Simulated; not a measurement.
# Interface traps by the conductance method, a continuum of levels: what changes with what

MOS capacitor on an n-type substrate; psi is the band bending, negative in depletion; only majority carriers are counted. The traps exchange electrons with the conduction band; their admittance lies in parallel with Cd, and that pair in series with Cox and Rs. w = 2 pi f.

Parameters, values chosen for the exercise; band and dielectric values close to those of In0.53Ga0.47As:
```
symbol    value         unit                              meaning
T           250            K                          temperature
eps_r      13.8                             relative permittivity
Nd       1.6e16        cm^-3                        donor density
EOT         8.9           nm           equivalent oxide thickness
ps       -0.161            V                     band bending psi
sn      1.8e-15         cm^2  capture cross-section for electrons
vth       5.3e7         cm/s                     thermal velocity
Dit      6.7e12  cm^-2 eV^-1               interface trap density
Rs            0     ohm cm^2         series resistance times area
```

Constants: q = 1.602176634e-19 C, kB = 1.380649e-23 J/K, Vt = kB T/q, eps0 = 8.8541878128e-14 F/cm where lengths are in cm. Results are converted to the units shown.

Each table varies one quantity; the others keep the values above.

## Sensitivity to the trap density

At the peak frequency, f = 2.7328e5 Hz. Cox = 3.9 eps0/EOT, LD = sqrt(eps0 eps_r Vt/(q Nd)), u = psi/Vt, Cd = (eps0 eps_r/(sqrt(2) LD)) |exp(u) - 1|/sqrt(exp(u) - u - 1); ns = Nd exp(u); tau = 1/(sn vth ns), Cit = q Dit (Dit per eV). With x = w tau: Gp/w = Cit ln(1 + x^2)/(2 x), Cp = Cd + Cit arctan(x)/x. Z = Rs + 1/(i w Cox) + 1/(Gp + i w Cp); the bridge reads 1/Z = Gm + i w Cm. Ignoring Rs: Gp/w = w Cox^2 Gm/[Gm^2 + w^2 (Cox - Cm)^2].

Result of one run:
```
Dit (cm^-2 eV^-1)  Cit/Cox  Gp/w (nF/cm^2)  Cm (nF/cm^2)  Gm/w (nF/cm^2)
1.4e13              5.7812          902.54        319.90          35.252
```

What becomes of these results when the interface trap density Dit is changed from 1.4e13 to 6.2e11 cm^-2 eV^-1, all else the same?

Result of the changed run:
```
Dit (cm^-2 eV^-1)  Cit/Cox  Gp/w (nF/cm^2)  Cm (nF/cm^2)  Gm/w (nF/cm^2)
6.2e11             0.25602          39.970        115.35          19.841
```

The whole series:
```
Dit (cm^-2 eV^-1)  Cit/Cox  Gp/w (nF/cm^2)  Cm (nF/cm^2)  Gm/w (nF/cm^2)
2.9e11             0.11975          18.695        98.750          10.403
6.2e11             0.25602          39.970        115.35          19.841
1.4e12             0.57812          90.254        149.81          34.737
2.9e12              1.1975          186.95        199.62          46.785
6.4e12              2.6428          412.59        265.10          47.605
1.4e13              5.7812          902.54        319.90          35.252
3e13                12.388          1934.0        353.39          21.099
6.5e13              26.841          4190.4        371.42          11.030
1.4e14              57.812          9025.4        380.18          5.4308
```

Gp/w is proportional to Dit, while the reading Gm/w goes from 10.4 through a maximum of 47.6 (at Dit = 6.4e12 among the rows listed) to 5.43 nF/cm^2, as Dit^(0.85) between the first two rows and Dit^(-0.92) between the last two. Once Cit exceeds Cox the oxide limits the signal, and the extraction rests on the small difference Cox - Cm.

## The peak against band bending

The peak lies at x = 1.9803 with Gp/w = 0.40237 Cit. Dit and sn are taken as constant. The last column is the peak Gm/w reading at that frequency, Z = Rs + 1/(i w Cox) + 1/(Gp + i w Cp); the bridge reads 1/Z = Gm + i w Cm.

Result of one run:
```
ps (V)   tau (s)  peak frequency (Hz)  Cd (nF/cm^2)  Gm/w there (nF/cm^2)
-0.075  2.129e-8              1.480e7         164.9                 43.03
```

What becomes of these results when the band bending psi ps is changed from -0.075 to -0.269 V, all else the same?

Result of the changed run:
```
ps (V)   tau (s)  peak frequency (Hz)  Cd (nF/cm^2)  Gm/w there (nF/cm^2)
-0.269  1.734e-4                 1817         79.55                 49.19
```

The whole series:
```
ps (V)   tau (s)  peak frequency (Hz)  Cd (nF/cm^2)  Gm/w there (nF/cm^2)
-0.043  4.821e-9              6.537e7         219.0                 39.68
-0.075  2.129e-8              1.480e7         164.9                 43.03
-0.108  9.852e-8              3.199e6         133.6                 45.15
-0.14   4.351e-7              7.243e5         114.8                 46.50
-0.172  1.922e-6              1.640e5         102.0                 47.45
-0.205  8.891e-6              3.545e4         92.39                 48.18
-0.237  3.927e-5                 8026         85.26                 48.74
-0.269  1.734e-4                 1817         79.55                 49.19
-0.302  8.024e-4                392.8         74.73                 49.57
```

The peak frequency falls from 6.54e7 to 393 Hz, a decade for every 49.6 mV of band bending, since ns falls as exp(psi/Vt). A bridge working from 100 Hz to 1 MHz sees the peak in 6 of these 9 rows, a window of 0.198 eV. The height of Gp/w stays at 432 nF/cm^2, while the reading Gm/w rises from 39.7 to 49.6 nF/cm^2.

Range of the model: In a narrow-gap semiconductor minority carriers respond as well once the bending nears the inversion point; they are left out.

Numbers from a small program (`OMP_NUM_THREADS=1 python calculate.py 2030164 2030165 out.jsonl`; about 0.02 s on one thread of a shared Intel Xeon 2.30GHz).
